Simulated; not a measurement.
Changing the temperature T: Schottky barrier with interface states (Cowley-Sze model), image lowering and contact resistance. Computed by a small Python program. Command: `OMP_NUM_THREADS=1 python calculate.py 3030444 3030445 out.jsonl pinning sweep`. One thread of a shared host (Intel(R) Xeon(R) Processor @ 2.30GHz), about 0.02 s of CPU time with the checks.

An n-type semiconductor under a metal. The barrier lies between the Schottky-Mott limit phi_M - chi and the Bardeen limit E_g - E_n, E_n being the neutrality level of the interface states; the space-charge term of the full Cowley-Sze expression is left out.

Inputs (values chosen for the exercise, with gap, mass and screening modelled on ZnSe):

| quantity | value | unit |
|---|---|---|
| gap E_g | 2.75 | eV |
| electron affinity chi | 4.06 | eV |
| metal work function phi_M | 5.19 | eV |
| neutrality level E_n above the valence band | 0.68 | eV |
| interface-state density D | 1.7e+13 | cm^-2 eV^-1 |
| dipole layer thickness delta | 0.21 | nm |
| dipole layer constant eps_i | 4 | - |
| dielectric constant eps_s | 8.87 | - |
| electron mass m_e | 0.146 | m_0 |
| valleys M_c | 1 | - |
| donor density N | 2.6e+17 | cm^-3 |
| reverse bias V_r | 2.2 | V |

Pinning factor from: interface states.

Constants: e = 1.602176634e-19 C; eps_0 = 8.8541878128e-12 F/m; k_B = 8.617333262e-05 eV/K; m_0 = 9.1093837015e-31 kg; k_B = 1.380649e-23 J/K; h = 6.62607015e-34 J s; hbar = 1.054571817e-34 J s.

Method:
- S = 1/(1 + e^2 D delta/(eps_i eps_0)); for D per eV, e^2 D is the number e x D in SI units, with 1 cm^-2 = 1e4 m^-2.
- phi_B = S (phi_M - chi) + (1 - S)(E_g - E_n); the hole barrier is E_g - phi_B.
- N_c = 2 M_c (2 pi m_e k_B T/h^2)^(3/2); xi = E_c - E_F solves N = N_c F_1/2(-xi/k_B T) (bisection; full ionisation).
- F_1/2(eta) = (2/sqrt(pi)) int_0^infinity sqrt(x)/(1 + exp(x - eta)) dx, by the trapezoid rule in t = sqrt(x) with step 0.02 up to t = 12 (for eta < -12 by exp(eta) - exp(2 eta)/2^(3/2)).
- V_bi = phi_B - xi; W = sqrt(2 eps_s eps_0 (V_bi + V_r - k_B T/e)/(e N)); field at the metal E_m = e N W/(eps_s eps_0); image lowering sqrt(e E_m/(4 pi eps_s eps_0)).
- A* = 4 pi e m_e M_c k_B^2/h^3 (a simple valley count); J_s = A* T^2 exp(-phi/k_B T).
- J_0 uses phi_B; the reverse current uses phi_B less the image lowering, times 1 - exp(-V_r/k_B T).
- E_00 = (e hbar/2) sqrt(N/(m_e eps_s eps_0)), E_0 = E_00 coth(E_00/k_B T); scaling form of the contact resistivity rho_c = (k_B/(e A* T)) exp(phi_B/E_0), which is the thermionic result when E_00 << k_B T and keeps only the leading exponential of tunnelling when E_00 >> k_B T; image lowering is left out of it.

One run for each value:

| temperature T (K) | J_0 (A/cm^2) | contact resistivity rho_c (ohm cm^2) | E_00/k_B T |
|---|---|---|---|
| 200 | 1.1966e-26 | 7.9671e+21 | 0.48270 |
| 300 | 1.0461e-15 | 4.9085e+12 | 0.32180 |
| 350 | 1.5101e-12 | 7.1394e+09 | 0.27583 |
| 400 | 3.6656e-10 | 4.6978e+07 | 0.24135 |
| 450 | 2.7000e-08 | 8.8011e+05 | 0.21453 |
| 500 | 8.6059e-07 | 3.4992e+04 | 0.19308 |

Give the missing row, temperature T (K) = 250.

Computed row:
```
temperature T (K)  J_0 (A/cm^2)  contact resistivity rho_c (ohm cm^2)  E_00/k_B T
250                  4.2211e-20                            3.2787e+16     0.38616
```

Interpolating between the two neighbouring rows (linearly) misses most in contact resistivity rho_c (ohm cm^2), by a factor of 120000. Over the rows, J_0 (A/cm^2) rises from 1.20e-26 to 8.61e-7 (exponent d ln y / d ln x 68 between the first rows and 33 between the last); contact resistivity rho_c (ohm cm^2) falls from 7.97e21 to 35000 (exponent d ln y / d ln x -56 between the first rows and -31 between the last); E_00/k_B T falls from 0.483 to 0.193 (exponent d ln y / d ln x about -1.0 throughout). A Richardson plot, ln(J_0/T^2) against 1/(k_B T), has slope -1.2607 eV, minus the barrier.

Caution (rows 200, 250, 300): E_00 = (e hbar/2) sqrt(N/(m_e eps_s eps_0)) is above 0.3 k_B T, so tunnelling through the barrier adds to the thermionic currents, most of all under reverse bias. Caution (rows 200, 250): so small an emission current is nominal: generation, tunnelling and edge leakage set the real one.
